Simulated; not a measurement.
# Interdiffusion of a quantum well during annealing: blurred potential and shift of the confined levels, step by step

A worked calculation. Computed by a small Python program that keeps every step. Command: `OMP_NUM_THREADS=1 python calculate.py 3009186 3009187 out.jsonl qwi walk`. One thread of a shared host (Intel(R) Xeon(R) Processor @ 2.30GHz), about 0.06 s of CPU time with the checks. Intermediate numbers are printed to about 6 digits and carried at full precision; extremes and crossings named in words are read from the listed rows.

A square well of width w is blurred by Fick diffusion with a constant coefficient; band offsets are linear in composition, masses are uniform, and strain and excitons are ignored.

Inputs (values chosen for the exercise, modelled on GaAs in AlGaAs): well width w = 5.3 nm; electron mass m_e = 0.068 m_0; hole mass m_h = 0.363 m_0; conduction offset V_c = 0.28 eV; valence offset V_v = 0.12 eV; prefactor D0 = 1.3 cm^2/s; activation energy E = 3.81 eV; anneal temperature T = 920 C; anneal time t = 210 s.

Constants: k_B = 8.617333262e-05 eV/K; hbar^2/(2 m_0) = 3.80998212 eV angstrom^2.

## Diffusion length

D = D0 exp(-E/(k_B T)); L = sqrt(D t); share of well material at the centre erf(w/(4L)); 1 nm = 1e-7 cm. Temperatures in kelvin are T(C) + 273.15.

diffusivity D = 1.04902e-16 cm^2/s

diffusion length L = 1.48423 nm

ratio L/w = 0.280043

share at the centre = 0.793230

## Levels before the anneal

Square well, ground state: take the lowest root of k tan(k w/2) = kappa, k^2 = E/c, kappa^2 = (V - E)/c, c = hbar^2/(2m) with hbar^2/(2 m_0) in eV angstrom^2.

electron level before the anneal = 80.5402 meV

hole level before the anneal = 19.8376 meV

Caution: the well mass is used in the barriers too; a heavier barrier mass would lower these levels.

## Levels after the anneal

With L = sqrt(D t) and the share at the centre erf(w/(4L)). After the anneal: V(z) = V {1 - (1/2)[erf((w/2 - z)/(2L)) + erf((w/2 + z)/(2L))]}, energies counted from the original well bottom. Finite differences on 3000 points over |z| < w/2 + 6L + 25 nm; shifts are taken against the same grid with cell-averaged square steps. Rise of the bottom = V (1 - share at the centre). Overlap = |<electron|hole>|^2.

shift of the electron level = 54.794 meV

shift of the hole level = 28.174 meV

blue shift of the transition = 82.968 meV

rise of the gap at the centre = 82.7082 meV

overlap = 0.9675

The centre has taken up barrier material, which carries much of the shift.

## Shift against diffusion length

First-order estimate for small L: the shift is 2 L^2 V |d(psi^2)/dz| at an edge, with psi the normalised square-well state: psi^2 = cos^2(k z)/(w/2 + 1/kappa) inside, so |d(psi^2)/dz| = k sin(k w)/(w/2 + 1/kappa).

Shifts (meV):
```
L/w   L (nm)  share at the centre  electron    hole      sum  first-order sum
0.02   0.106                    1     0.476   0.223    0.698         0.736335
0.04   0.212                    1      1.83   0.849    2.679          2.94534
0.07   0.371             1.000000     5.304    2.46    7.765          9.02010
0.1     0.53             0.999593    10.279   4.822     15.1          18.4084
0.15   0.795             0.981578    21.199  10.272   31.471          41.4188
0.2     1.06             0.922900    34.055   17.02   51.075          73.6335
0.3     1.59             0.761407    59.609  30.767   90.376          165.675
0.45   2.385             0.567942    89.341  46.583  135.924          372.769
0.7     3.71             0.386495   119.513  62.132  181.645          902.010
1        5.3             0.276326    139.52  72.116  211.636          1840.84
```

The sum grows as L^1.94 between the first rows (L^2, linear in time, in first order) and as L^0.43 between the last, as it bends towards the limit V_c + V_v less the original levels, 299.6 meV. The first-order form is off by +5 % in the first row and +22 % at L/w = 0.1; it needs L well below the decay length 1/kappa. At L/w = 0.2 the hole level has moved by the larger share of its offset (14.2 % for the hole, 12.2 % for the electron).

Checks made by the program: finite differences against the square-well equation (relative difference 9e-06).
